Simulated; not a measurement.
From one set of inputs to another, one input at a time: crystal pulling from the melt: segregation, interface stability, heat balance and point-defect regime. Computed by a small Python program. Command: `OMP_NUM_THREADS=1 python calculate.py 3029123 3029124 out.jsonl pull ladder`. One thread of a shared host (Intel(R) Xeon(R) Processor @ 2.30GHz), about 0.03 s of CPU time with the checks.

A dilute solute; steady pulling with a flat interface unless it is found unstable.

The inputs printed are set A. Set A is modelled on aluminium in silicon; the values taken over come from a set modelled on carbon in silicon. Inputs not listed in the table keep their values of set A, so the rows need not describe a real material.

Inputs (values chosen for the exercise, modelled on aluminium in silicon): equilibrium coefficient k0 = 0.0019; initial melt concentration C0 = 1.1e+18 1/cm^3; diffusivity in the melt D = 0.0004 cm^2/s; kinematic viscosity nu = 0.0036 cm^2/s; crystal rotation = 8 rpm; pull rate V = 1.1 mm/min; gradient in the melt G_L = 14 K/cm; solid conductivity k_S = 20.4 W/(m K); melt conductivity k_L = 62.7 W/(m K); latent heat per volume L = 4180 J/cm^3; melting point T_m = 1685 K; interface energy gamma = 0.34 J/m^2; frozen fraction g = 0.34; critical ratio xi_c = 0.14 mm^2/(min K).

Loss from the melt surface: none.

Constants: k_B = 1.380649e-23 J/K.

Method:
- delta = 1.61 D^(1/3) nu^(1/6) omega^(-1/2), omega = 2 pi rpm/60; k_eff = k0/[k0 + (1 - k0) exp(-V delta/D)] (Burton, Prim and Slichter); the melt at the interface is enriched by k_eff/k0.
- Axial profile: C_s = k_eff C0 (1 - g)^(k_eff - 1); bulk melt C_L = C_s/k_eff. Usable fraction: the g at which C_s has changed by 30 % from its first value (0.99 at most).
- k_S G_S = k_L G_L + L V; the largest rate for this G_S, with G_L = 0, is k_S G_S/L. Voronkov: the crystal grows vacancy-rich if V/G_S > xi_c and interstitial-rich if below; at fixed G_L the neutral rate solves V = xi_c G_S(V).
- Liquidus slope per concentration (van 't Hoff): |m| = k_B T_m^2 (1 - k0)/L. Solute gradient at the interface: G_C = (V/D) C_s (1 - k0)/k0. Constitutional supercooling sets in when |m| G_C > G_L. Critical C_s from the equality.
- Mullins-Sekerka for a thick solute layer: a ripple of wave number w grows if S(w) = -Gam w^2 - G* + |m| G_C (w* - V/D)/(w* - (1 - k0) V/D) > 0, Gam = gamma T_m/L, G* = (k_S G_S + k_L G_L)/(k_S + k_L), w* = V/(2D) + sqrt((V/(2D))^2 + w^2).
- The critical C_s is that at which the maximum of S over w is zero.

Each row keeps all changes above it:
```
input moved                                from       to    k_eff  V/G_S (mm^2/(min K))  wavelength at onset (micrometre)
set A                                         -        -  0.00240               0.13649                            2765.3
frozen fraction g                          0.34     0.49  0.00240               0.13649                            2765.3
initial melt concentration C0 (1/cm^3)  1.1e+18  8.3e+17  0.00240               0.13649                            2765.3
diffusivity in the melt D (cm^2/s)       0.0004   0.0001  0.00341               0.13649                            1607.3
equilibrium coefficient k0               0.0019    0.073  0.12395               0.13649                             525.2
kinematic viscosity nu (cm^2/s)          0.0036    0.003  0.12206               0.13649                             525.2
melt conductivity k_L (W/(m K))            62.7     63.6  0.12206               0.13545                             525.3
crystal rotation (rpm)                        8       30  0.09553               0.13545                             525.3
```

k_eff goes from 0.00240 to 0.0955, a factor 39.9 in all. The largest single move comes from equilibrium coefficient k0 (a factor 36.4). V/G_S goes from 0.136 to 0.135, a factor 0.9924 in all. The largest single move comes from melt conductivity k_L (a factor 0.9924). Wavelength at onset goes from 2770 to 525, a factor 0.190 in all. The largest single move comes from equilibrium coefficient k0 (a factor 0.327). The single moves hold for this order of the switches; the total does not depend on the order.

Caution (all rows): the onset wavelength exceeds the stirred boundary layer, so flow cuts off the solute field assumed in this theory.

Extremes, crossings and ranges named in words are read from the listed rows.
